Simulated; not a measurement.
Worked calculation: leakage currents through a thin dielectric. Computed by a small Python program that keeps every step. Command: `OMP_NUM_THREADS=1 python calculate.py 3012088 3012089 out.jsonl leak walk`. One thread of a shared host (Intel(R) Xeon(R) Processor @ 2.30GHz), about 0.01 s of CPU time with the checks. Intermediate numbers are printed to about 6 digits and carried at full precision; extremes and crossings named in words are read from the listed rows.

Electrons leave an electrode with Fermi energy E_F above its band bottom; barriers are counted from the Fermi level, and both electrodes are alike.

Inputs (values chosen for the exercise, modelled on SiO2): barrier height phi_B = 2.87 eV; tunnelling mass m = 0.41 m_0; static permittivity k = 4.08; optical permittivity k_o = 2.01; trap depth phi_t = 1.7 eV; Poole-Frenkel prefactor sigma_0 = 0.00082 S/cm; thickness t = 2.9 nm; electrode Fermi energy E_F = 0.058 eV; electrode mass m_e = 0.5 m_0; voltage V = 2.2 V; temperature T = 300 K.

Stack: single layer.

Constants: m_0 = 9.1093837015e-31 kg; e = 1.602176634e-19 C; hbar = 1.054571817e-34 J s; k_B = 8.617333262e-05 eV/K; k_B = 1.380649e-23 J/K; eps_0 = 8.8541878128e-12 F/m; h = 6.62607015e-34 J s.

## Fields

Field F = V/t; equivalent oxide thickness 3.9 t/k.

field F = 7.58621 MV/cm

equivalent oxide thickness = 2.77206 nm

## Transmission at the Fermi level

WKB: a layer of mass m, field F and barrier b(x) = b_0 - e F x gives the exponent (4 sqrt(2 m)/(3 hbar e F)) [b_0^(3/2) - max(b_0 - e F t, 0)^(3/2)] for b_0 > 0; b_0 = barrier - (E - E_F); the transmission is D(E) = exp(-sum of exponents), without image force.

exponent of the dielectric = 24.8709

transmission D(E_F) = 1.58018e-11

At E_F the barrier of the dielectric is trapezoidal (direct tunnelling).

## Tunnel current

Tsu-Esaki: J = (e m_e k_B T/(2 pi^2 hbar^3)) int D(E) ln[(1 + exp((E_F - E)/k_B T))/(1 + exp((E_F - eV - E)/k_B T))] dE over the normal energy E (its change with the mass at an interface is neglected) from max(0, E_F - 3 eV) to E_F + largest barrier, by 100 Gauss-Legendre points in each part, split at E_F - 0.3 eV (if inside the range) and E_F + 8 k_B T. The mean energy weights E - E_F by the integrand.

tunnel current density = 3.04313e-04 A/cm^2

mean energy of the current above E_F = -0.0125995 eV

The current flows close to or below E_F.

## Thermal currents

Schottky emission J = A T^2 exp(-(phi_B - sqrt(e^3 F/(4 pi k_o eps_0)))/k_B T), A = 4 pi e m k_B^2/h^3 with the tunnelling mass; Poole-Frenkel J = sigma_0 F exp(-(phi_t - sqrt(e^3 F/(pi k_o eps_0)))/k_B T); both use the field F of the dielectric.

Schottky lowering = 0.737208 eV

Poole-Frenkel lowering = 1.47442 eV

Schottky current density = 6.56917e-30 A/cm^2

Poole-Frenkel current density = 1.00973 A/cm^2

The Poole-Frenkel lowering is twice the Schottky one, because the charge of a trap is fixed while an image charge moves with the electron.

## Which mechanism rules?

The formulas are those given above.

Current densities (A/cm^2):
```
V (V)  F (MV/cm)   tunnelling     Schottky  Poole-Frenkel
0.44     1.51724  7.02969e-07  9.36477e-37    4.10400e-15
0.77     2.65517  1.90709e-06  5.75118e-35    2.70873e-11
1.10     3.79310  5.43872e-06  1.54938e-33    2.80847e-08
1.50     5.17241  2.10206e-05  4.56210e-32    3.32034e-05
1.90     6.55172  9.12177e-05  8.75336e-31    1.54833e-02
2.20     7.58621  3.04313e-04  6.56917e-30    1.00973e+00
2.60     8.96552  1.88779e-03  7.87746e-29    1.71596e+02
```

The largest current is tunnelling from 0.440 to 1.10, Poole-Frenkel from 1.50 to 2.60 V. Over the table tunnelling grows by 3.4 decades, Schottky by 7.9 and Poole-Frenkel by 16.6. A plot of ln(J/F) against sqrt(F) for the Poole-Frenkel column has the slope 20.71 per sqrt(MV/cm), from which k_o follows; reading it as Schottky emission would give about k_o/4.

Checks made by the program: energy integral against adaptive quadrature (relative difference below 1e-10).
